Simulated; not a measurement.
Interface traps by the conductance method, one level: admittance against frequency.

MOS capacitor on an n-type substrate; psi is the band bending, negative in depletion; only majority carriers are counted. The traps exchange electrons with the conduction band; their admittance lies in parallel with Cd, and that pair in series with Cox and Rs. w = 2 pi f.

Cox = 3.9 eps0/EOT, LD = sqrt(eps0 eps_r Vt/(q Nd)), u = psi/Vt, Cd = (eps0 eps_r/(sqrt(2) LD)) |exp(u) - 1|/sqrt(exp(u) - u - 1); ns = Nd exp(u); tau = ft/(sn vth ns), Cit = q Nt ft (1 - ft)/Vt. With x = w tau: Gp/w = Cit x/(1 + x^2), Cp = Cd + Cit/(1 + x^2). Z = Rs + 1/(i w Cox) + 1/(Gp + i w Cp); the bridge reads 1/Z = Gm + i w Cm. Ignoring Rs: Gp/w = w Cox^2 Gm/[Gm^2 + w^2 (Cox - Cm)^2].

Values chosen for this exercise; band and dielectric values close to those of silicon: temperature T = 300 K; relative permittivity eps_r = 11.8; donor density Nd = 1e16 cm^-3; equivalent oxide thickness EOT = 22 nm; band bending psi ps = -0.145 V; capture cross-section for electrons sn = 3.1e-16 cm^2; thermal velocity vth = 2.4e7 cm/s; density of the level Nt = 7.7e10 cm^-2; series resistance times area Rs = 0 ohm cm^2; occupation of the level at this bias ft = 0.2.

Constants: q = 1.602176634e-19 C, kB = 1.380649e-23 J/K, Vt = kB T/q, eps0 = 8.8541878128e-14 F/cm where lengths are in cm. Results are converted to the units shown.

Admittance against frequency:
```
f (Hz)         x  Gp/w (nF/cm^2)  Cp (nF/cm^2)  Cm (nF/cm^2)  Gm/w (nF/cm^2)  extracted Gp/w (nF/cm^2)
4400    0.020276          1.5475        159.79        79.184         0.37997                    1.5475
9300    0.042856          3.2662        159.69        79.164         0.80247                    3.2662
19000   0.087555          6.6343        159.25        79.082          1.6340                    6.6343
41000    0.18894          13.929        157.19        78.693          3.4702                    13.929
85000    0.39170          25.929        149.67        77.185          6.7459                    25.929
1.8e5    0.82947          37.519        128.71        72.180          11.135                    37.519
3.7e5     1.7050          33.320        103.01        63.727          11.949                    33.320
7.7e5     3.5483          19.935        89.091        57.486          8.0594                    19.935
1.6e6     7.3731          10.169        84.852        55.257          4.2768                    10.169
3.4e6     15.668          4.8535        83.783        54.666          2.0623                    4.8535
7.1e6     32.718          2.3315        83.544        54.533         0.99295                    2.3315
1.5e7     69.123          1.1044        83.489        54.502         0.47059                    1.1044
```

What does the table show?

Gp/w goes from 1.55 through a maximum of 37.5 (at f = 1.8e5 Hz among the rows listed) to 1.10 nF/cm^2; the exact peak is 38.2 nF/cm^2 at 2.17e5 Hz. Cp falls from 160 towards Cd = 83.5 nF/cm^2 as the traps cease to follow. Among the rows the measured Gm/w is largest at 3.7e5 Hz, above the peak of Gp/w, because Cox in series shortens the time constant.

Numbers from a small program (`OMP_NUM_THREADS=1 python calculate.py 2030060 2030061 out.jsonl`; about 0.01 s on one thread of a shared Intel Xeon 2.30GHz).
